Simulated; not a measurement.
Ellingham lines: oxide stability, oxygen pressures, gas ratios and reactions at interfaces. From log10 r* of oxide 1 back to dH of oxide 1. Computed by a small Python program. Command: `OMP_NUM_THREADS=1 python calculate.py 3031683 3031684 out.jsonl elling inv`. One thread of a shared host (Intel(R) Xeon(R) Processor @ 2.30GHz), about 0.01 s of CPU time with the checks.

dG = dH - T dS with constant dH and dS, pure solids at unit activity unless said otherwise, pressures in bar. The gas reaction is 2 H2 + O2 -> 2 H2O. Melting, changes of phase, lower oxides and carbides, which would bend or add lines, are left out.

Inputs (values chosen for the exercise, modelled on Ta2O5 (oxide 1) and SiO2 (oxide 2)):
```
quantity                                      value       unit
dS of oxide 1                                  -169  J/(mol K)
dH of oxide 2                                -910.5  kJ/mol O2
dS of oxide 2                                  -172  J/(mol K)
dH of the gas reaction                         -492  kJ/mol O2
dS of the gas reaction                         -110  J/(mol K)
temperature T                                   825          K
gas ratio supplied, reducing over oxidising    0.42          -
```

Reactions per mole of O2: 4/5 Ta + O2 -> oxide 1; Si + O2 -> oxide 2. Gas buffer: H2/H2O.

Constants: R = 8.314462618 J/(mol K).

Method. dG = dH - T dS; metal and oxide coexist at log10 p(O2) = dG/(R T ln 10). log10 p(O2) of the gas = dG_gas/(R T ln 10) - 2 log10(ratio); an oxide is in equilibrium with the ratio log10 r* = (dG_gas - dG_oxide)/(2 R T ln 10).

Task: A run gave the result below. Find the dH of oxide 1, known to lie between -1200 and -450 kJ/mol O2.

log10 r* of oxide 1 = 11.02367

Result:

Each step takes the trial c = (a f_b - b f_a)/(f_b - f_a), f being the result less the target; c replaces end b, the old b replaces a if the sign of f changed, and otherwise f_a is halved.

Scan of the range:
```
dH of oxide 1 (kJ/mol O2)  log10 r* of oxide 1
-1200                                  20.8721
-1080                                  17.0733
-950                                   12.9579
-825                                    9.0008
-700                                    5.0437
-575                                    1.0866
-450                                   -2.8705
```

False position (Illinois rule) inside the bracket:
```
step  end a  end b     trial  log10 r* of oxide 1
1      -950   -825  -888.900             11.02367
```

log10 r* of oxide 1 falls at every point of a 13-point scan of the range (every second point is shown), so one value fits; it is bracketed by -950 and -825. The scan shows a straight line, so linear interpolation between any two rows gives the answer at once. Answer: dH of oxide 1 = -888.9 kJ/mol O2.
